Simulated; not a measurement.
Schottky barriers and band offsets from neutrality levels, step by step. Values are carried at full precision from step to step, so a last printed digit may differ when a step is redone from the rounded ones.

Pinning factor S = 1/(1 + 0.1 (eps - 1)^2); depth of the neutrality level below vacuum PhiN = chi + Eg - EN. Barrier for electrons phi_n = S (WM - PhiN) + (PhiN - chi), for holes phi_p = Eg - phi_n; effective work function PhiN + S (WM - PhiN).

Constants: e^2/(4 pi eps0) = 14.39964547 eV angstrom.

Inputs chosen for the exercise: Eg1 = 3.41 eV (gap of material 1, near GaN); chi1 = 3.39 eV (its electron affinity); eps1 = 5.09 (its optical dielectric constant); EN1 = 2.29 eV (its neutrality level above the valence top); WM = 4.71 eV (work function of a metal); Eg2 = 5.32 eV (gap of material 2, near Si3N4); chi2 = 2.15 eV (its electron affinity); eps2 = 3.8 (its optical dielectric constant); EN2 = 2.44 eV (its neutrality level above the valence top); dl = 3.1 angstrom (width of the interface dipole layer); ei = 1.5 (its dielectric constant).

## Barrier of a metal contact

Compare with the Schottky-Mott value WM - chi (S = 1) and full pinning (S = 0).

S = 0.3741
PhiN = 4.510 eV
phi_n = 1.195 eV
phi_p = 2.215 eV
phi_n for S = 1 and S = 0 (eV): [1.320, 1.120]

The barrier lies 37 % of the way from the pinned to the Schottky-Mott value.

## Band offsets of two materials

Offset of the conduction edges, dEc = Ec(2) - Ec(1) = (chi1 - PhiN1) - (chi2 - PhiN2) + S (PhiN1 - PhiN2), PhiN = chi + Eg - EN, S = 1/(1 + 0.1 (eps - 1)^2) of the material with the wider gap; dEv = Ev(1) - Ev(2) = Eg2 - Eg1 - dEc.

Compare with the affinity rule (S = 1) and aligned neutrality levels (S = 0).

PhiN1, PhiN2 (eV): [4.510, 5.030]

S = 0.5605
dEc = 1.469 eV
dEv = 0.441 eV
dEc for S = 1 and S = 0 (eV): [1.240, 1.760]

As a gate insulator on material 1, material 2 should offer 1 eV at each edge; it fails at the valence edge (smaller barrier 0.44 eV, for holes).

## The density of gap states that S implies

S and PhiN are those of material 1, from the metal contact. In the picture of a dipole layer, S = 1/(1 + 4 pi (e^2/4 pi eps0) D dl/ei) with D states per area and energy. The charge in the gap states is D (WM - PhiN) S electrons missing per area, and the dipole step is (1 - S)(WM - PhiN). 1 angstrom^-2 = 1e16 cm^-2.

D = 4.473e+13 1/(cm^2 eV)
electrons missing from the gap states (negative: in excess) = 3.35e+12 cm^-2
dipole step = 0.125 eV

A surface holds about 1e15 atoms per cm^2, so 0.3 % of an electron per atom makes this step.

## Checks

- Offset for S = 1 against the difference of the affinities (eV): both 1.240.

Run: a small program, `OMP_NUM_THREADS=1 python calculate.py 1880285 1880286 out.jsonl`; Intel(R) Xeon(R) Processor @ 2.30GHz, one thread, shared host; about 0.01 s of CPU time with all checks.
